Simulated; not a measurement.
Interstitial-substitutional diffusion of a fast metal impurity in a wafer (kick-out and dissociative mechanisms). Changing the wafer thickness d. Computed by a small Python program. Command: `OMP_NUM_THREADS=1 python calculate.py 3011086 3011087 out.jsonl kickout sweep`. One thread of a shared host (Intel(R) Xeon(R) Processor @ 2.30GHz), about 1 s of CPU time with the checks.

The metal moves as an interstitial A_i and dissolves on lattice sites either by kicking out a self-interstitial (A_i = A_s + I) or by filling a vacancy (A_i + V = A_s). With A_i at its solubility, local equilibrium and c = C_s/C_s*, self-interstitials and vacancies obey C_I/C_I* = 1/c and C_V/C_V* = c.

Inputs (values chosen for the exercise, loosely like those of gold in silicon): prefactor of D_i C_i* = 2.8e+21 1/(cm s); energy of D_i C_i* = 2.97 eV; prefactor of D_I C_I* = 1.6e+26 1/(cm s); energy of D_I C_I* = 5 eV; prefactor of D_V C_V* = 5.2e+22 1/(cm s); energy of D_V C_V* = 4.11 eV; prefactor of the solubility C_s* = 6.6e+22 1/cm^3; energy of C_s* = 1.74 eV; temperature T = 825 C; time t = 43000 s.

Constants: k_B = 8.617333262e-05 eV/K.

Method:
- Each transport product and the solubility is prefactor x exp(-energy/(k_B T)). D_A = D_i C_i*/C_s*, D_K = D_I C_I*/C_s*, D_F = D_V C_V*/C_s*.
- Temperatures in kelvin are T(C) + 273.15.
- Pure kick-out: the centre rises as c_m = (2/d) sqrt(pi D_K t) while c_m is small. Pure dissociative or sink-rich cases give erfc profiles with depth 2 sqrt(D_F t) or 2 sqrt(D_A t). The short time that the interstitial metal needs to fill the wafer is neglected.
- In defect-free silicon dc/dt = d/dx [(D_K/c^2 + D_F) dc/dx], c = 1 at both faces.
- Numerical solution on half the wafer: 70 cells graded towards the face (edges at (d/2)(j/70)^2.5), flux = -gradient of the potential u = -D_K/c + D_F c, start c = 1e-4, stiff integration with tolerance 1e-6; results hold three digits (further zeros are padding). Metal per area = 2 C_s* x integral of c over the half wafer.

One run for each value:
```
wafer thickness d (um)  centre value c, numerical  centre value c_m, closed form  metal dissolved per area (1/cm^2)
100                                       0.12900                        0.11968                           1.80e+12
150                                       0.08340                        0.07978                           1.90e+12
250                                       0.04900                        0.04787                           2.02e+12
400                                       0.03030                        0.02992                           2.12e+12
600                                       0.02010                        0.01995                           2.21e+12
900                                       0.01340                        0.01330                           2.29e+12
1400                                      0.00857                        0.00855                           2.37e+12
```

Over the rows, centre value c, numerical falls from 0.129 to 0.00857 (exponent d ln y / d ln x -1.1 between the first rows and -1.0 between the last); centre value c_m, closed form falls from 0.120 to 0.00855 (exponent d ln y / d ln x about -1.00 throughout); metal dissolved per area (1/cm^2) rises from 1.80e12 to 2.37e12 (exponent d ln y / d ln x 0.13 between the first rows and 0.078 between the last). At the high end the exponent of centre value c, numerical is -1.01, close to -1: the faces are the only sinks.
